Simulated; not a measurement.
Scattering rates of a carrier in a spherical band by Fermi's golden rule. From acoustic rate back to acoustic deformation potential D_A. Computed by a small Python program. Command: `OMP_NUM_THREADS=1 python calculate.py 3028462 3028463 out.jsonl scatter inv`. One thread of a shared host (Intel(R) Xeon(R) Processor @ 2.30GHz), about 0.01 s of CPU time with the checks.

For isotropic or elastic processes the rate listed is the momentum relaxation rate; for polar optical scattering the out-scattering rate W and the momentum rate W (1 - (k'/k) <cos>) differ. Transfer to upper valleys is left out, so total rates above their minima (about 0.3 eV in GaAs) are too low.

Inputs (values chosen for the exercise, for a model polar semiconductor):

| quantity | value | unit |
|---|---|---|
| effective mass m | 0.032 | m_0 |
| density rho | 6220 | kg/m^3 |
| sound velocity v_l | 6600 | m/s |
| temperature T | 350 | K |
| carrier energy E | 12 | meV |

Crystal: polar. Band: parabolic. Impurity formula: Brooks-Herring. Further scattering: neutral impurities.

Constants: k_B = 1.380649e-23 J/K; e = 1.602176634e-19 C; hbar = 1.054571817e-34 J s; m_0 = 9.1093837015e-31 kg.

Method. Parabolic band: E = hbar^2 k^2/(2 m), speed v = hbar k/m, states per spin, volume and energy g(E) = m k/(2 pi^2 hbar^2). Masses are multiplied by m_0 and all formulas are in SI units. Acoustic deformation potential (elastic, equipartition, absorption and emission together): 1/tau = 2 pi k_B T D_A^2 g(E)/(hbar rho v_l^2).

Problem. A run gave the result below. Find the acoustic deformation potential D_A, known to lie between 4.9 and 12 eV.

acoustic rate = 3.089812e+10 1/s

Solution.

Each step takes the trial c = (a f_b - b f_a)/(f_b - f_a), f being the result less the target and a, b, c the logarithms of the listed values; c replaces end b, the old b replaces a if the sign of f changed, and otherwise f_a is halved.

Scan of the range:

| acoustic deformation potential D_A (eV) | acoustic rate (1/s) |
|---|---|
| 4.90 | 8.73073e+09 |
| 5.69 | 1.17729e+10 |
| 6.60 | 1.58397e+10 |
| 7.67 | 2.13919e+10 |
| 8.90 | 2.88031e+10 |
| 10.30 | 3.85774e+10 |
| 12.00 | 5.23626e+10 |

False position (Illinois rule, in the logarithm of the input) inside the bracket:

| step | end a | end b | trial | acoustic rate (1/s) |
|---|---|---|---|---|
| 1 | 8.9000 | 10.3000 | 9.18310 | 3.06646e+10 |
| 2 | 10.3000 | 9.1831 | 9.21426 | 3.08730e+10 |
| 3 | 10.3000 | 9.2143 | 9.22092 | 3.09177e+10 |
| 4 | 9.2143 | 9.2209 | 9.21800 | 3.08981e+10 |
| 5 | 9.2209 | 9.2180 | 9.21800 | 3.08981e+10 |

Acoustic rate rises at every point of a 13-point scan of the range (every second point is shown), so one value fits; it is bracketed by 8.90 and 10.3. The scan shows a pure power law with exponent 2.000, so scaling from any one row also gives the answer directly. Answer: acoustic deformation potential D_A = 9.218 eV.
